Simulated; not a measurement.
# Capacitances from the charging energies

Problem. A double dot with total capacitances C1, C2 and mutual capacitance Cm has EC1 = q^2 C2/(C1 C2 - Cm^2), EC2 = q^2 C1/(C1 C2 - Cm^2), ECm = q^2 Cm/(C1 C2 - Cm^2). Find C1, C2 and Cm.

Constants: q = 1.602176634e-19 C. Results are converted to the units shown.

EC1, EC2 and ECm (meV): 2.8423455  2.5375143  0.78267486

Answer. The capacitance matrix is q^2 times the inverse of the energy matrix.

C1 = 61.60 aF
C2 = 69.00 aF
Cm = 19.00 aF

A small program, about 0.01 s, one thread, Intel Xeon 2.30GHz (shared host): `OMP_NUM_THREADS=1 python calculate.py 2470109 2470110 out.jsonl`
